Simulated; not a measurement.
Sublimation growth of silicon carbide: vapour species, transport through an inert gas, growth rate and heat balance: one step, computed by a small program.

One-dimensional transport from source to seed; both surfaces are in equilibrium with SiC and carbon. Silicon is in excess in the vapour, so the carbon flux sets the growth. Molar volume of SiC 12.47 cm^3/mol; masses 28.09, 68.18 and 52.11 g/mol for Si, Si2C and SiC2.

Task: Transport and growth rate. log10(p_i/Pa) = A_i - B_i/T. D = D0 (T_m/273)^n (1e5/p) at the mean temperature T_m. Flux of species i: J_i = (p_source - p_seed)/(R_d + R_i), R_d = k_B T_m L/D, R_i = 2 sqrt(2 pi m_i k_B T_m)/alpha for the two surfaces. Growth rate = (J_Si2C + 2 J_SiC2) V_m/N_A. Excess silicon = (J_Si + 2 J_Si2C + J_SiC2)/(J_Si2C + 2 J_SiC2) - 1.

Inputs (values chosen for the exercise, of the order of those over SiC in contact with graphite):

| quantity | value | unit |
|---|---|---|
| A(Si) | 12.8 | - |
| B(Si) | 27500 | K |
| A(Si2C) | 14.86 | - |
| B(Si2C) | 34110 | K |
| A(SiC2) | 15.11 | - |
| B(SiC2) | 34020 | K |
| seed temperature T | 2500 | K |
| source less seed temperature | 95 | K |
| gap L | 3.1 | cm |
| inert gas pressure p | 6600 | Pa |
| diffusivity at 273 K and 1e5 Pa | 0.11 | cm^2/s |
| temperature exponent of D | 1.78 | - |
| sticking coefficient alpha | 0.37 | - |
| boule length | 3.7 | cm |

Constants: k_B = 1.380649e-23 J/K; u = 1.6605390666e-27 kg; N_A = 6.02214076e+23 1/mol.

Give: D; R_d/R_i for SiC2; fluxes; growth rate; excess silicon per SiC grown; time for the boule at this rate.

Result:

D = 88.790 cm^2/s

R_d/R_i for SiC2 = 164.28

fluxes (1/(cm^2 s)): Si 7.8137e+16, Si2C 2.8705e+16, SiC2 5.5259e+16

growth rate = 0.10378 mm/h

excess silicon per SiC grown = 0.37050

time for the boule at this rate = 356.51 h

Diffusion through the gas limits the rate. These fluxes carry 0.37 silicon atoms per SiC beyond what growth needs; they must escape or react with the walls, and the source is left rich in carbon.
